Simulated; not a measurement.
# From one set of inputs to another, one input at a time

Model: photoconductance decay in a wafer: bulk and surface recombination modes, and iron detection by pair splitting. Computed by a small Python program. Command: `OMP_NUM_THREADS=1 python calculate.py 3111654 3111655 out.jsonl pcd ladder`. One thread of a shared host (Intel(R) Xeon(R) Processor @ 2.30GHz), about 0.04 s of CPU time with the checks.

Both faces of the wafer have the same S; injection is low and all coefficients are constant. x runs from -W/2 to W/2.

The inputs printed are set A. Inputs not listed in the table keep their values of set A, so the rows need not describe a real material.

Inputs (values chosen for the exercise, modelled on p-type silicon):

| quantity | value | unit |
|---|---|---|
| thickness W | 525 | micrometre |
| diffusivity D | 22.5 | cm^2/s |
| bulk lifetime tau_b without iron | 1000 | microsecond |
| surface recombination velocity S | 10 | cm/s |
| iron density [Fe] | 2.5e+11 | 1/cm^3 |
| electron cross section of Fe_i | 5.9e-15 | cm^2 |
| effective electron cross section of FeB | 7.2e-16 | cm^2 |
| thermal velocity v_th | 1.1e+07 | cm/s |
| boron density N_A | 2.5e+16 | 1/cm^3 |
| storage temperature T | 298 | K |

Constants: k_B = 8.617333262e-05 eV/K.

Method:
- Even modes cos(a x) obey b tan b = S W/(2 D) with b = a W/2, odd modes sin(a x) obey -b cot b = S W/(2 D); each decays at the rate 1/tau_b + D a^2.
- tau_eff is the decay time of the first mode. The surface time is 1/(D a^2) of that mode; shortcuts for it are W/(2 S), W^2/(pi^2 D) and their sum, whose error is sum/surface time - 1.
- Low-injection rates add: 1/tau = 1/tau_eff + v_th sigma [Fe], with sigma of FeB before and of Fe_i after the pairs are split; [Fe] = C (1/tau_after - 1/tau_before), C = 1/(v_th (sigma_i - sigma_FeB)); a 1 % change needs about [Fe] = 0.01 C/tau_eff. The value for FeB is an effective one that includes re-emission from its level.
- Association time tau_a = 5.7e5 (T/N_A) exp(0.66 eV/(k_B T)) s with T in K and N_A in 1/cm^3 (an empirical form); the unpaired share is exp(-t/tau_a).

Each row keeps all changes above it:

| input moved | from | to | surface time (microsecond) | drop of the lifetime (%) | tau_a (min) |
|---|---|---|---|---|---|
| set A | - | - | 2635 | 80.92 | 16.4 |
| storage temperature T (K) | 298 | 293 | 2635 | 80.92 | 25.1 |
| effective electron cross section of FeB (cm^2) | 7.2e-16 | 3.5e-16 | 2635 | 86.70 | 25.1 |
| boron density N_A (1/cm^3) | 2.5e+16 | 3.9e+15 | 2635 | 86.70 | 160.7 |
| diffusivity D (cm^2/s) | 22.5 | 24.7 | 2634 | 86.70 | 160.7 |
| iron density [Fe] (1/cm^3) | 2.5e+11 | 2.5e+12 | 2634 | 93.27 | 160.7 |
| surface recombination velocity S (cm/s) | 10 | 620 | 52 | 83.64 | 160.7 |
| bulk lifetime tau_b without iron (microsecond) | 1000 | 180 | 52 | 81.60 | 160.7 |

Surface time goes from 2640 to 52.0, a factor 0.0197 in all. The largest single move comes from surface recombination velocity S (a factor 0.0197). Drop of the lifetime goes from 80.9 to 81.6, a factor 1.008 in all. The largest single move comes from surface recombination velocity S (a factor 0.897), but it runs against the net change; the largest move in the direction of the net change is iron density [Fe] (a factor 1.08). tau_a goes from 16.4 to 161, a factor 9.77 in all. The largest single move comes from boron density N_A (a factor 6.41). The single moves hold for this order of the switches; the total does not depend on the order.

Extremes, crossings and ranges named in words are read from the listed rows.
